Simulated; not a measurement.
Inputs raised by 5 %, one at a time: gas equilibrium in the Si-H-Cl system over solid silicon: deposition, etching and selectivity. Computed by a small Python program. Command: `OMP_NUM_THREADS=1 python calculate.py 3004626 3004627 out.jsonl sicl sens`. One thread of a shared host (Intel(R) Xeon(R) Processor @ 2.30GHz), about 0.4 s of CPU time with the checks.

Ideal gas over pure silicon; species H2, HCl, SiCl4, SiHCl3, SiH2Cl2, SiCl2; Cl2 and SiH4 are negligible. Pressures in bar.

Inputs (values chosen for the exercise, modelled on the Si-H-Cl system):

| quantity | value | unit |
|---|---|---|
| temperature T | 1150 | K |
| pressure p | 1 | bar |
| source per H2 in the feed y_s | 0.094 | - |
| HCl per H2 in the feed y_h | 0 | - |
| start: log10 p(HCl)/bar | -3 | - |
| largest number of steps | 60 | - |

Silicon source: SiHCl3.

dH of formation from Si, H2, Cl2 (kJ/mol): HCl -94.75, SiCl4 -657.9, SiHCl3 -496, SiH2Cl2 -325.9, SiCl2 -170.5

dS of formation (J/(mol K)): HCl 6.13, SiCl4 -127, SiHCl3 -103, SiH2Cl2 -90.6, SiCl2 36.8

Constants: R = 8.314462618 J/(mol K).

Method:
- Per H2: Cl = 3 y_s + y_h, H = 2 + 1 y_s + y_h, Si = y_s. Cl/H is conserved; Si/Cl is not.
- K_i = exp[-(dH_i - T dS_i)/(R T)]. Eliminating Cl2 with HCl, a species SiH_a Cl_c has p = K_i K_HCl^(-c) p(HCl)^c p(H2)^((a - c)/2) =: Q_i p(HCl)^c p(H2)^((a - c)/2).
- Two unknowns: for a trial p(HCl), p(H2) follows from the sum of pressures = p; the residual is r = log10[(sum c p)/(2 p(H2) + sum a p)] - log10(Cl/H), the sums running over all species with c chlorine and a hydrogen atoms, HCl included.
- Newton steps in log10 p(HCl) with a backward difference of 1e-6; where no p(H2) fits (a dash) the trial is lowered by 0.5 and later steps stay below it, by halving; the larger root for p(H2) is taken; stop at |r| < 1e-10.
- (Si/Cl) in equilibrium = sum of silicon species/(sum c p). Yield = 1 - (Si/Cl)eq/(Si/Cl)feed: positive for deposition, negative for etching. The feed is at the boundary when y_s/(Cl per H2) equals the equilibrium ratio.

Runs:

| input moved | from | to | Si/Cl in equilibrium | share of chlorine as HCl |
|---|---|---|---|---|
| base run | - | - | 0.27062 | 0.10006 |
| temperature T (K) | 1150 | 1207.5 | 0.26266 | 0.13910 |
| pressure p (bar) | 1 | 1.05 | 0.27132 | 0.09870 |
| source per H2 in the feed y_s | 0.094 | 0.0987 | 0.27105 | 0.09693 |

Exponents ln(y'/y) / ln(x'/x):

| input | Si/Cl in equilibrium | share of chlorine as HCl |
|---|---|---|
| temperature T | -0.611 | 6.752 |
| pressure p | 0.053 | -0.279 |
| source per H2 in the feed y_s | 0.033 | -0.651 |

Which inputs matter most for each result?

Among the inputs moved here: Si/Cl in equilibrium answers most in size to temperature T (exponent -0.611), next to pressure p (+0.053). Share of chlorine as HCl answers most in size to temperature T (exponent +6.752), next to source per H2 in the feed y_s (-0.651).
